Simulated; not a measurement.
Six-band k.p model of the valence band of a wurtzite crystal: sweeps and comparisons. A value that a table varies takes the place of the one given here.

At k = 0: E1 = D1c + D2c + Te + Le (pure HH); E2, E3 = Le + u +/- sqrt(u^2 + 2 D3c^2), u = (D1c - D2c + Te)/2, D1c = Dcr, D2c = D3c = Dso/3. The weight of LH in state 2 is fL = (E2 - Le)^2/((E2 - Le)^2 + 2 D3c^2). Relative strengths of transitions to the conduction band: for E perpendicular to c (TE) 1/2, fL/2, (1 - fL)/2; for E along c (TM) 0, 1 - fL, fL, with one momentum element for both directions.

Strain of a c-plane layer: exx = eyy = e_par, ezz = -2 (C13/C33) e_par; Le = D1 ezz + D2 (exx + eyy), Te = D3 ezz + D4 (exx + eyy).

Conduction edge: Ec = (top of the unstrained valence band) + Eg + (a1 + D1) ezz + (a2 + D2)(exx + eyy).
Constants: kB = 8.617333262e-05 eV/K.

Inputs chosen for the exercise (near those of GaN; the results hold for these values, not for the real material): Dcr = 0.0185 eV (crystal-field splitting); Dso = 0.0175 eV (spin-orbit splitting); Eg = 3.473 eV (direct gap at Gamma from the top of the unstrained valence band); a1 = -5.1 eV (gap potential along c); a2 = -11.53 eV (gap potential in the plane); D1 = -3.52 eV; D2 = 4.54 eV; D3 = 7.8 eV; D4 = -4.03 eV; C13 = 101 GPa; C33 = 405 GPa; T = 200 K (temperature); e_par = -0.0145 (exx = eyy of a c-plane layer).

## Strain and the order of the valence edges

Edges from the unstrained top. Degree of polarisation (TE - TM)/(TE + TM), each state weighted by exp(E/kT) alone (equal densities of states).

Results:

| e_par (%) | E1 (meV) | E2 (meV) | E3 (meV) | fL | lowest transition (eV) | polarisation |
|---|---|---|---|---|---|---|
| -2.00 | 22.3 | 10.9 | -241.3 | 0.999 | 3.6443 | 0.999 |
| -1.50 | 16.7 | 5.4 | -187.2 | 0.998 | 3.6015 | 0.997 |
| -1.00 | 11.1 | 0.0 | -133.2 | 0.996 | 3.5587 | 0.994 |
| -0.50 | 5.6 | -5.2 | -79.4 | 0.988 | 3.5158 | 0.965 |
| 0.00 | 0.0 | -7.6 | -28.4 | 0.804 | 3.4730 | 0.470 |
| 0.50 | -5.6 | 31.2 | -18.6 | 0.028 | 3.3933 | -0.814 |
| 1.00 | -11.1 | 84.7 | -23.4 | 0.006 | 3.2915 | -0.988 |
| 1.50 | -16.7 | 138.6 | -28.8 | 0.002 | 3.1892 | -0.997 |
| 2.00 | -22.3 | 192.7 | -34.3 | 0.001 | 3.0867 | -0.999 |

E1 = E2 requires Dcr + Te = 0, which here falls at e_par = 0.15 %, inside the sweep: state 1 is on top for smaller e_par and state 2 beyond. The polarisation goes from +1.00 to -1.00 and changes sign between 0.00 and 0.50 %; the lowest transition moves by -139 meV per 1 % on average.

## Crystal field against spin-orbit coupling

No strain; Dcr is varied.

Results:

| Dcr (meV) | Dcr/Dso | E1 (meV) | E2 (meV) | E3 (meV) | E1 - E2 (meV) | E1 - E3 (meV) | fL |
|---|---|---|---|---|---|---|---|
| -46.7 | -2.67 | -40.9 | 1.3 | -53.8 | -42.1 | 12.9 | 0.023 |
| -23.3 | -1.33 | -17.5 | 2.2 | -31.3 | -19.6 | 13.8 | 0.065 |
| -11.7 | -0.67 | -5.9 | 3.3 | -20.8 | -9.1 | 14.9 | 0.136 |
| -5.8 | -0.33 | 0.0 | 4.3 | -15.9 | -4.2 | 15.9 | 0.212 |
| 0.0 | 0.00 | 5.8 | 5.8 | -11.7 | 0.0 | 17.5 | 0.333 |
| 5.8 | 0.33 | 11.6 | 8.2 | -8.3 | 3.4 | 19.9 | 0.499 |
| 11.7 | 0.67 | 17.5 | 11.7 | -5.8 | 5.8 | 23.4 | 0.668 |
| 23.3 | 1.33 | 29.1 | 20.7 | -3.3 | 8.4 | 32.4 | 0.863 |
| 46.7 | 2.67 | 52.5 | 42.5 | -1.6 | 10.1 | 54.1 | 0.964 |

At Dcr = 0 the cubic pattern returns: E1 = E2, E3 lies Dso = 17.5 meV lower and fL = 0.333 (1/3). For large positive Dcr, E1 - E2 tends to 2 Dso/3 = 11.7 meV (last row 10.1) and state 2 turns LH-like; for negative Dcr state 2 rises to the top and turns CH-like (98 % in the first row). In every row the two splittings add up to Dcr + Dso and multiply to (2/3) Dcr Dso.

## What each parameter does

Splittings at k = 0 under the strain, fL and the lowest transition. Each row changes one parameter from the base and keeps the others.

Results:

| case | E1 - E2 (meV) | E1 - E3 (meV) | fL | lowest transition (eV) |
|---|---|---|---|---|
| base | 11.30 | 197.98 | 0.9980 | 3.5972 |
| C13 = 80.8 GPa | 11.28 | 186.72 | 0.9978 | 3.6159 |
| a2 = -9.224 eV | 11.30 | 197.98 | 0.9980 | 3.5303 |
| D2 = 3.632 eV | 11.30 | 197.98 | 0.9980 | 3.5972 |
| a1 = -6.12 eV | 11.30 | 197.98 | 0.9980 | 3.5898 |
| D3 = 9.36 eV | 11.32 | 209.24 | 0.9983 | 3.5859 |
| D4 = -3.224 eV | 11.25 | 174.66 | 0.9974 | 3.6206 |
| e_par = -0.0116 | 11.22 | 163.41 | 0.9971 | 3.5724 |
| Dcr = 0.0222 eV | 11.31 | 201.67 | 0.9981 | 3.5972 |

The largest shifts from the base row, up to three for each result and ties (the steps differ in size, so this ranks the rows, not the parameters). E1 - E2 (meV): e_par -0.08, D4 -0.05, C13 -0.02, D3 +0.02; unchanged at the printed digits by a2, D2 and a1. E1 - E3 (meV): e_par -34.57, D4 -23.32, D3 +11.26, C13 -11.26; unchanged at the printed digits by a2, D2 and a1. fL: e_par -0.0010, D4 -0.0006, C13 -0.0003; unchanged at the printed digits by a2, D2 and a1. lowest transition (eV): a2 -0.0669, e_par -0.0248, D4 +0.0234; unchanged at the printed digits by D2 and Dcr. D1 and D2 shift all valence edges and the conduction edge alike, so they drop out of splittings and transitions.

(a small program, `OMP_NUM_THREADS=1 python calculate.py 1051347 1051348 out.jsonl`, Intel(R) Xeon(R) Processor @ 2.30GHz, 1 thread, shared host, about 0.01 s.)
